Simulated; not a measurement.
MOS capacitor with interface traps: C-V stretch-out, conductance peak and subthreshold swing: one step, computed by a small program. Command: `OMP_NUM_THREADS=1 python calculate.py 3026095 3026096 out.jsonl mostraps walk`. One thread of a shared host (Intel(R) Xeon(R) Processor @ 2.30GHz), about 0.01 s of CPU time with the checks.

Energies at the interface are counted from the valence band. psi > 0 means bending towards depletion, so the surface potential is -psi. Boltzmann statistics, full ionisation, no quantum confinement. Traps are neutral when filled up to E_n, with a sharp (zero-temperature) occupation.

Task: Capacitances, high-low extraction and swing. C_LF = [1/C_ox + 1/(C_s + C_it)]^-1; C_HF = [1/C_ox + 1/C_s(HF)]^-1; high-low estimate D = [(1/C_LF - 1/C_ox)^-1 - (1/C_HF - 1/C_ox)^-1]/e; stretch-out |dV_G/d psi| = 1 + (C_s + C_it)/C_ox; swing factor at this bending (the subthreshold swing when psi lies between phi_B and 2 phi_B) S = ln(10) (k_B T/e)(1 + (C_s(HF) + C_it)/C_ox).

Inputs (values chosen for the exercise, modelled on GaN, with an insulator like Al2O3):
```
quantity                            value  unit
gap E_g                              3.42    eV
neutrality level E_n                 1.79    eV
band bending towards depletion psi   0.28     V
temperature T                         200     K
```

Substrate: n-type. Trap spectrum: flat.

C_ox = 0.1387156 microF/cm^2

C_s = 0.02578055 microF/cm^2

C_it = 0.4646312 microF/cm^2

C_s at high frequency = 0.02578055 microF/cm^2

k_B T = 0.01723467 eV

Constants: e = 1.602176634e-19 C.

Give: C_LF; C_HF; high-low estimate of D; stretch-out; swing factor S.

Result:

C_LF = 0.1081 microF/cm^2

C_HF = 0.02174 microF/cm^2

high-low estimate of D = 2.90e+12 cm^-2 eV^-1

stretch-out = 4.535

swing factor S = 180.0 mV/decade

Caution: traps deeper than about 24 k_B T and minority carriers reach equilibrium slowly or not at all, so the charges here are limits for very slow sweeps.
